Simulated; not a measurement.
Changing the boule length: sublimation growth of silicon carbide: vapour species, transport through an inert gas, growth rate and heat balance. Computed by a small Python program. Command: `OMP_NUM_THREADS=1 python calculate.py 3121083 3121084 out.jsonl pvt sweep`. One thread of a shared host (Intel(R) Xeon(R) Processor @ 2.30GHz), about 0.01 s of CPU time with the checks.

One-dimensional transport from source to seed; both surfaces are in equilibrium with SiC and carbon. Silicon is in excess in the vapour, so the carbon flux sets the growth. Molar volume of SiC 12.47 cm^3/mol; masses 28.09, 68.18 and 52.11 g/mol for Si, Si2C and SiC2.

Inputs (values chosen for the exercise, of the order of those over SiC in contact with graphite): A(Si) = 12.82; B(Si) = 27450 K; A(Si2C) = 14.87; B(Si2C) = 34230 K; A(SiC2) = 15.14; B(SiC2) = 34030 K; seed temperature T = 2320 K; source less seed temperature = 130 K; gap L = 1.2 cm; inert gas pressure p = 960 Pa; diffusivity at 273 K and 1e5 Pa = 0.1 cm^2/s; temperature exponent of D = 1.71; sticking coefficient alpha = 0.25; thermal conductivity of the crystal = 0.29 W/(cm K); heat released per mole of SiC = 586 kJ/mol.

Constants: k_B = 1.380649e-23 J/K; u = 1.6605390666e-27 kg; N_A = 6.02214076e+23 1/mol.

Method:
- log10(p_i/Pa) = A_i - B_i/T.
- D = D0 (T_m/273)^n (1e5/p) at the mean temperature T_m. Flux of species i: J_i = (p_source - p_seed)/(R_d + R_i), R_d = k_B T_m L/D, R_i = 2 sqrt(2 pi m_i k_B T_m)/alpha for the two surfaces. Growth rate = (J_Si2C + 2 J_SiC2) V_m/N_A.
- Excess silicon = (J_Si + 2 J_Si2C + J_SiC2)/(J_Si2C + 2 J_SiC2) - 1.
- The heat of growth q = rate x heat/V_m must flow back through the boule and raises its face by q h/k. With the back of the boule held at T, the face sits at T + x where x = q(T + x, dT - x) h/k; other heat flows are left out.

One run for each value:
```
boule length (cm)  rate with self-heating (mm/h)  rise of the face x (K)  loss of rate (%)
0.10                                      0.2594                   0.117             0.033
0.19                                      0.2594                   0.222             0.062
0.35                                      0.2592                   0.408             0.114
0.65                                      0.2590                   0.758             0.212
1.20                                      0.2585                   1.396             0.393
2.30                                      0.2576                   2.666             0.757
4.30                                      0.2558                   4.951             1.430
8.00                                      0.2525                   9.093             2.707
```

Describe the trends.

Over the rows, rate with self-heating (mm/h) falls from 0.259 to 0.253 (exponent d ln y / d ln x -4.6e-4 between the first rows and -0.021 between the last); rise of the face x (K) rises from 0.117 to 9.09 (exponent d ln y / d ln x about 0.99 throughout); loss of rate (%) rises from 0.0325 to 2.71 (exponent d ln y / d ln x about 1.0 throughout).
